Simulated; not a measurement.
# p-channel MOS with a buried SiGe layer: buried and surface channels, step by step

Numbers from a small program (`OMP_NUM_THREADS=1 python calculate.py 2042011 2042012 out.jsonl`; about 0.03 s on one thread of a shared Intel Xeon 2.30GHz). Printed values are rounded.

Gate, insulator, undoped silicon cap (tc), undoped SiGe layer (tw), n-type body with full ionisation. One permittivity for all semiconductor layers. u is the upward band bending at the top of the SiGe layer, where the buried holes p2 sit as a sheet; the surface holes p1 sit at the insulator. Each sheet is one two-dimensional band: p = D Vt ln(1 + exp(eta)), D = m m0 q/(pi hbar^2). E0 = Eg - Vt ln(Nc/Nd) is the height of the Fermi level above the valence edge in the neutral body. Cox = eps0 eox/tox.

Inputs (values chosen for the exercise); band and dielectric values close to those of silicon: temperature T = 250 K; band gap Eg = 1.1 eV; relative permittivity eps_r = 11.7; conduction-band density of states at T Nc = 2.16e19 cm^-3; relative permittivity of the gate insulator (close to silicon dioxide) eox = 3.9; insulator thickness tox = 1.2 nm; donor density of the body below the channel Nd = 6.3e16 cm^-3; flat-band voltage Vfb = 0.41 V; germanium fraction of the buried layer x = 0.51; valence-band offset per unit of x kv = 0.79 eV; silicon cap thickness tc = 1.9 nm; thickness of the SiGe layer tw = 4.5 nm; density-of-states mass of holes at the surface m1 = 0.55 m0; density-of-states mass of holes in the SiGe m2 = 0.29 m0; hole mobility at the surface u1 = 81 cm^2/(V s); hole mobility in the SiGe u2 = 280 cm^2/(V s); quantisation energy, taken equal in both channels Eq = 0.04 eV; gate voltage Vg = -0.61 V.

Constants: q = 1.602176634e-19 C, kB = 1.380649e-23 J/K, hbar = 1.054571817e-34 J s, m0 = 9.1093837015e-31 kg, Vt = kB T/q, eps0 = 8.8541878128e-14 F/cm where lengths are in cm. Results are converted to the units shown.

Range of the model: Fixed quantisation energies and sheet charges are rough: real levels rise with the field, and thin caps let the two channels merge.

## Starting value

u = 0.7 V.

u at the start = 0.7 V

## Iteration 1: new u

Depletion below the SiGe: u - Vt = q Nd W^2/(2 eps0 eps_r) + q Nd W tw/(eps0 eps_r); N_dep = Nd W; eta2 = (u + kv x - Eq - E0)/Vt; us = u + q (N_dep + p2) tc/(eps0 eps_r); eta1 = (us - Eq - E0)/Vt; Vg = Vfb - us - q (N_dep + p1 + p2)/Cox. Newton step u(new) = u - (Vg(u) - Vg)/s, s = dVg/du by central differences over 1e-6 V.

W = 113.5955 nm
N_dep = 7.156517e11 cm^-2
p2 = 1.078213e13 cm^-2
us = 1.037865 V
p1 = 6.853505e12 cm^-2
Vg(u) = -1.649616 V
s = -54.51441
u after iteration 1 = 0.6809295 V

## Iteration 2: new u

As before.

W = 111.9264 nm
N_dep = 7.051362e11 cm^-2
p2 = 8.530890e12 cm^-2
us = 0.9523325 V
p1 = 2.719502e11 cm^-2
Vg(u) = -1.071711 V
s = -13.99664
u after iteration 2 = 0.6479423 V

## Iteration 3: new u

As before.

W = 108.9812 nm
N_dep = 6.865818e11 cm^-2
p2 = 4.871873e12 cm^-2
us = 0.8112788 V
p1 = 4.008125e8 cm^-2
Vg(u) = -0.7107810 V
s = -9.763946
u after iteration 3 = 0.6376205 V

## Course of the iteration

Stop when the step is below 1e-10 V, or after 40 iterations.

Course of the iteration:
```
iteration	u before the step (V)	step (V)
1	0.7	-0.0191
2	0.6809295	-0.0330
3	0.6479423	-0.0103
4	0.6376205	-4.14e-4
5	0.6372062	-8.09e-7
6	0.6372054	-3.11e-12
```

Converged in 6 iterations.

## Hole sheets and mean mobility

converged u = 0.6372054 V

Depletion below the SiGe: u - Vt = q Nd W^2/(2 eps0 eps_r) + q Nd W tw/(eps0 eps_r); N_dep = Nd W; eta2 = (u + kv x - Eq - E0)/Vt; us = u + q (N_dep + p2) tc/(eps0 eps_r); eta1 = (us - Eq - E0)/Vt; Vg = Vfb - us - q (N_dep + p1 + p2)/Cox. Share p2/(p1 + p2); mean mobility (u1 p1 + u2 p2)/(p1 + p2); field in the cap q (N_dep + p2)/(eps0 eps_r).

p2 = 3.819678e12 cm^-2
p1 = 5.748718e7 cm^-2
share in the SiGe = 99.99849 %
mean mobility = 279.9970 cm^2/(V s)
field in the cap = 0.6959844 MV/cm
drop across the cap = 0.1322370 V

The drop across the cap is 0.328 of the offset kv x = 0.403 eV, so the surface is the shallower well for holes.
